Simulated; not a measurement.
Band-to-band tunnelling and avalanche in a reverse-biased abrupt junction. Which input was changed? Computed by a small Python program. Command: `OMP_NUM_THREADS=1 python calculate.py 3028909 3028910 out.jsonl zener which`. One thread of a shared host (Intel(R) Xeon(R) Processor @ 2.30GHz), about 0.2 s of CPU time with the checks.

Direct Kane tunnelling in the local field (for indirect gaps the mass is an effective fit) and one ionisation coefficient for both carriers. N is the doping of the light side, or N_A N_D/(N_A + N_D) for the symmetric junction; the built-in voltage is taken as E_g/e.

Inputs (values chosen for the exercise, modelled on GaAs): band gap at 300 K, E_g = 1.41 eV; gap narrowing with temperature, -dE_g/dT = 0.41 meV/K; reduced tunnelling mass m_r = 0.055 m_0; permittivity eps = 12.9; ionisation prefactor a = 2.7e+06 1/cm; ionisation field at 300 K, b = 2.09e+06 V/cm; relative rise of b with temperature = 3.1 1e-4/K; effective doping N = 1.7e+18 1/cm^3; reverse bias V_R = 1.2 V; current density that defines tunnel breakdown, J_0 = 10 A/cm^2; temperature T = 250 K.

Junction: symmetric.

Constants: eps_0 = 8.8541878128e-12 F/m; e = 1.602176634e-19 C; m_0 = 9.1093837015e-31 kg; hbar = 1.054571817e-34 J s.

Method:
- E_g(T) = E_g - (T - 300 K)(-dE_g/dT); b(T) = b [1 + (rise)(T - 300 K)]; w = sqrt(2 eps eps_0 (V_R + E_g/e)/(e N)); F_m = 2 (V_R + E_g/e)/w; the field falls linearly from F_m to 0 on both sides.
- Kane: G(F) = A F^2 exp(-B/F), A = e^2 sqrt(m_r)/(18 pi hbar^2 sqrt(E_g)), B = pi sqrt(m_r) E_g^(3/2)/(2 e hbar), SI units; J = e int G dx x V_R/(V_R + E_g/e), the last factor making J vanish at zero bias; int G dx = (w/F_m) int_0^F_m G dF by 64 Gauss-Legendre points.
- Avalanche: I = (w/F_m) int_0^F_m a exp(-b/F) dF by 64 Gauss-Legendre points, M = 1/(1 - I), breakdown at I = 1.
- V_Z solves J = J_0 and V_A solves I = 1; the lower one is the breakdown voltage; temperature coefficients by a central difference of +/- 10 K.

Problem. One of these inputs alone was changed, within the range given: effective doping N (8.5e+17 to 3.4e+18); reverse bias V_R (0.6 to 2.4); ionisation field at 300 K, b (1.045e+06 to 4.18e+06); ionisation prefactor a (1.35e+06 to 5.4e+06). Which one, and to what value?

Results:
```
run     tunnel current density (A/cm^2)  avalanche breakdown V_A (V)  peak field F_m (MV/cm)
before                      0.004757106                     2.203414                1.120069
after                       0.000759521                     2.422843                1.034437
```

Solution.

Each candidate set to reproduce tunnel current density, and what it then gives:
```
candidate                                   range searched  value needed  avalanche breakdown V_A (V)  peak field F_m (MV/cm)
effective doping N (1/cm^3)             8.5e+17 to 3.4e+18      1.450e18                       2.4228                  1.0344
reverse bias V_R (V)                            0.6 to 2.4        0.8738                       2.2034                  1.0483
ionisation field at 300 K, b (V/cm)  1.045e+06 to 4.18e+06     no effect                            -                       -
ionisation prefactor a (1/cm)          1.35e+06 to 5.4e+06     no effect                            -                       -
```

Only effective doping N fits every result: it went from 1.7e+18 to 1.45e18 1/cm^3. The next best candidate, reverse bias V_R, misses one result by 9.1 %.

Caution: V_A is below about 5 E_g/e, where the local law understates it, since it ignores the distance a carrier needs to reach the ionisation energy.
